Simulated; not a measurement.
Changing the ionised impurity density N_I: scattering rates of a carrier in a spherical band by Fermi's golden rule. Computed by a small Python program. Command: `OMP_NUM_THREADS=1 python calculate.py 3031569 3031570 out.jsonl scatter sweep`. One thread of a shared host (Intel(R) Xeon(R) Processor @ 2.30GHz), about 0.01 s of CPU time with the checks.

For isotropic or elastic processes the rate listed is the momentum relaxation rate; for polar optical scattering the out-scattering rate W and the momentum rate W (1 - (k'/k) <cos>) differ. Transfer to upper valleys is left out, so total rates above their minima (about 0.3 eV in GaAs) are too low.

Inputs (values chosen for the exercise, modelled on ZnO):
```
quantity,value,unit
effective mass m,0.279,m_0
non-parabolicity alpha,0.15,1/eV
static permittivity eps_s,8.1,-
high-frequency permittivity eps_inf,3.7,-
density rho,5610,kg/m^3
sound velocity v_l,6580,m/s
acoustic deformation potential D_A,8.3,eV
optical phonon energy hbar w,72.4,meV
piezoelectric coupling K,0.21,-
temperature T,100,K
carrier energy E,150,meV
```

Crystal: polar. Band: Kane. Impurity formula: Conwell-Weisskopf. Further scattering: none.

Constants: eps_0 = 8.8541878128e-12 F/m; e = 1.602176634e-19 C; m_0 = 9.1093837015e-31 kg; hbar = 1.054571817e-34 J s; k_B = 1.380649e-23 J/K; k_B = 8.617333262e-05 eV/K; hbar = 6.582119569e-16 eV s.

Method:
- Kane band: hbar^2 k^2/(2 m) = E (1 + alpha E), speed v = hbar k/(m (1 + 2 alpha E)), states per spin, volume and energy g(E) = m k (1 + 2 alpha E)/(2 pi^2 hbar^2); overlap factors are set to 1. Masses are multiplied by m_0 and all formulas are in SI units.
- Singly charged impurities, momentum relaxation: 1/tau = N_I e^4 m (1 + 2 alpha E) Phi/(8 pi (eps_s eps_0)^2 hbar^3 k^3), with alpha = 0 for a parabolic band.
- Conwell-Weisskopf: Phi = ln(1 + y^2), y = 4 pi eps_s eps_0 E N_I^(-1/3)/e^2 (largest impact parameter N_I^(-1/3)/2).
- Phonon occupation N_q = 1/(exp(hbar w/(k_B T)) - 1).
- Acoustic deformation potential (elastic, equipartition, absorption and emission together): 1/tau = 2 pi k_B T D_A^2 g(E)/(hbar rho v_l^2).
- Polar optical, unscreened: W = e^2 w (1/eps_inf - 1/eps_s) m (1 + 2 alpha E') ln|(k + k')/(k - k')| / (4 pi eps_0 hbar^2 k), times N_q for absorption (E' = E + hbar w) and N_q + 1 for emission (E' = E - hbar w > 0), with alpha = 0 for a parabolic band; mean cosine of the angle <cos> = (k^2 + k'^2)/(2 k k') - 1/ln|(k + k')/(k - k')|.
- Momentum rate of a polar process: W (1 - (k'/k) <cos>).
- Piezoelectric (elastic, unscreened, momentum relaxation): 1/tau = e^2 K^2 k_B T m (1 + 2 alpha E)/(2 pi eps_s eps_0 hbar^3 k), with alpha = 0 for a parabolic band.
- Rates add: 1/tau_m is the sum, and the mean free path is v tau_m.

One run for each value:
```
ionised impurity density N_I (1/cm^3),ionised-impurity rate (1/s),momentum relaxation time tau_m (fs),mean free path (nm),y
1.00e+14,1.0091e+09,10.373,4.3650,181.78
4.20e+14,3.8485e+09,10.373,4.3649,112.67
1.80e+15,1.4800e+10,10.371,4.3644,69.36
7.50e+15,5.4751e+10,10.367,4.3626,43.11
3.20e+16,2.0362e+11,10.351,4.3559,26.58
1.30e+17,7.0966e+11,10.297,4.3332,16.66
5.60e+17,2.5315e+12,10.108,4.2534,10.24
1.00e+19,2.7090e+13,8.098,3.4075,3.92
```

Give the missing row, ionised impurity density N_I (1/cm^3) = 2.40e+18.

Computed row; columns: (1) ionised impurity density N_I (1/cm^3); (2) ionised-impurity rate (1/s); (3) momentum relaxation time tau_m (fs); (4) mean free path (nm); (5) y:
```
(1)              (2)    (3)     (4)   (5)
2.40e+18  8.6269e+12  9.521  4.0065  6.30
```

Interpolating between the two neighbouring rows (the first column on a logarithmic scale, the others too where they are positive) misses most in mean free path (nm), by 5.1 %. Over the rows, ionised-impurity rate (1/s) rises from 1.01e9 to 2.71e13 (exponent d ln y / d ln x 0.93 between the first rows and 0.80 between the last); momentum relaxation time tau_m (fs) falls from 10.4 to 8.10; mean free path (nm) falls from 4.37 to 3.41. At the low end the exponent of ionised-impurity rate is 0.93, close to 1: each impurity scatters on its own. The impurity rate grows more slowly than N_I because Phi shrinks as the largest impact parameter does: the rate per impurity falls by a factor 3.72 over the table.

Caution (rows 1.00e19): hbar/tau is more than half the carrier energy, so the golden rule and a sharp energy lose their meaning.

Extremes, crossings and ranges named in words are read from the listed rows.
